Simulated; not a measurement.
Worked calculation: cylindrical quantum wire. Values are carried at full precision from step to step, so a last printed digit may differ when a step is redone from the rounded ones.

With hard walls E = c (x/R)^2/mw, x a zero of J_m: (1,0) 2.404826; (2,0) 5.520078; (1,1) 3.831706; (2,1) 7.015587; (1,2) 5.135622; (2,2) 8.417244; (1,3) 6.380162; (2,3) 9.761023.

Constants: hbar^2/2m0 = 3.80998211 eV angstrom^2.

Parameters, chosen for this exercise (near those of a GaAs wire in AlAs, Gamma valley only: the X edge of AlAs, about 0.2 eV up, is left out; not measured data): R = 47 angstrom (radius); mw = 0.0662 m0 (mass inside); V0 = 1.029 eV (barrier height); mb = 0.156 m0 (mass outside); E = 0.1047 eV (trial energy).

## Hard-wall levels

The six lowest of these, with their orbital degeneracy; c = hbar^2/2m0.

Hard walls:
```
state  degeneracy       x  E (eV)
(1,0)           1  2.4048  0.1507
(1,1)           2  3.8317  0.3825
(1,2)           2  5.1356  0.6872
(2,0)           1  5.5201  0.7939
(1,3)           2  6.3802  1.0606
(2,1)           2  7.0156  1.2823
```

The ballistic conductance steps are 2, 4, 4, 2 e^2/h as EF passes the first four edges (spin included, one valley). The real barrier, V0 = 1.029 eV, lies below 2 values at the end of the list.

## The matching condition at a trial energy

A cylinder of radius R, isotropic masses, c = hbar^2/2m0, k = sqrt(mw E/c), kappa = sqrt(mb (V0 - E)/c). State (n, m) is J_m(k r) inside and K_m(kappa r) outside; psi and psi'/m are continuous: (k/mw) J_m'(kR)/J_m(kR) = (kappa/mb) K_m'(kappa R)/K_m(kappa R).

Both sides for the lowest state, with J_0' = -J_1 and K_0' = -K_1.

k R = 2.0047
kappa R = 9.1433
left side = -1.6789 1/angstrom
right side = -1.3136 1/angstrom

The left side falls with E and the right side rises; here the left is the smaller, so the level lies below the trial energy.

## Bound levels

All roots below V0 for angular numbers 0 to 3, two each at most; the last column is the ratio to the hard-wall level.

Finite barrier:
```
state  degeneracy  E (eV)     k R  E/E(hard)
(1,0)           1  0.0959  1.9181      0.636
(1,1)           2  0.2460  3.0729      0.643
(1,2)           2  0.4433  4.1249      0.645
(2,0)           1  0.5219  4.4755      0.657
(1,3)           2  0.6801  5.1094      0.641
(2,1)           2  0.8431  5.6888      0.658
```

6 levels of these are bound; the lowest reaches 64 % of its hard-wall value.

## Checks

- Lowest level by radial finite differences against the matching condition, eV: both 0.0959.

Computed by a small Python program: `OMP_NUM_THREADS=1 python calculate.py 1251206 1251207 out.jsonl` (the numbers bound the seed that draws the inputs); one thread of a shared host (Intel(R) Xeon(R) Processor @ 2.30GHz), about 0.02 s for the whole set of steps.
